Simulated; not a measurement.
Stark shift: quantum well in an electric field by finite differences.

Finite differences on points z_i at the centres of cells of width h: H_ii = (c/h^2)(1/m_(i-1/2) + 1/m_(i+1/2)) + V_i, H_(i,i+1) = -(c/h^2)/m_(i+1/2), where m_(i+1/2) is the mean of the masses at the two points (the end values are repeated outwards), psi = 0 on the points beyond both ends, c = hbar^2/2m0. The field adds e F (z - z0) with z0 the middle of the structure; 1 kV/cm = 1e-5 eV/angstrom.

Constants: hbar^2/2m0 = 3.80998211 eV angstrom^2.

Inputs chosen for the exercise (out of a larger set: near those of a GaAs well in AlAs, Gamma valley only: the X edge of AlAs, about 0.2 eV up, is left out; not measured data):
- layers = ((36, 1.028, 0.145), (45, 0, 0.0688), (36, 1.028, 0.145)) (each layer: thickness in angstrom, band edge in eV, mass in m0)
- hf = 0.5625 angstrom (cell width of the fine grid)
- Fs = (0, 83.3, 167, 250, 333, 417, 500) kV/cm (fields)

Fine grid. Perturbation theory: dE1 = e F z_11 - beta (e F)^2 with beta = sum_j z_1j^2/(E_j - E_1) over the 13 next levels at zero field, z from z0.

Levels against field:
```
F (kV/cm)  E1 (eV)  E2 (eV)  dE1 (meV)  second order (meV)  <z - z0> (angstrom)  E2 - E1 (meV)
0           0.1260   0.5158       0.00                0.00                  0.0          389.9
83.3        0.1257   0.5159      -0.24               -0.24                 -0.6          390.2
167         0.1250   0.5160      -0.97               -0.97                 -1.2          391.0
250         0.1238   0.5162      -2.16               -2.17                 -1.7          392.4
333         0.1221   0.5165      -3.83               -3.84                 -2.3          394.3
417         0.1200   0.5168      -5.98               -6.03                 -2.8          396.8
500         0.1174   0.5172      -8.58               -8.67                 -3.4          399.8
```

z_11 = 0.00 angstrom
beta = 346.7 angstrom^2/eV

At zero field the state is centred, so the shift starts as F^2; it turns linear only if the state is pulled to one side. At 500 kV/cm E1 has moved by -8.58 meV, where second order gives -8.67 meV; they differ by 1.1 % there. The electron moves by -3.4 angstrom, against the rise of the potential. E2 - E1 grows with the field; the ends are 389.9 and 399.8 meV.

Computed by a small Python program: `OMP_NUM_THREADS=1 python calculate.py 1250959 1250960 out.jsonl` (the numbers bound the seed that draws the inputs); one thread of a shared host (Intel(R) Xeon(R) Processor @ 2.30GHz), about 0.02 s for the whole set of steps.
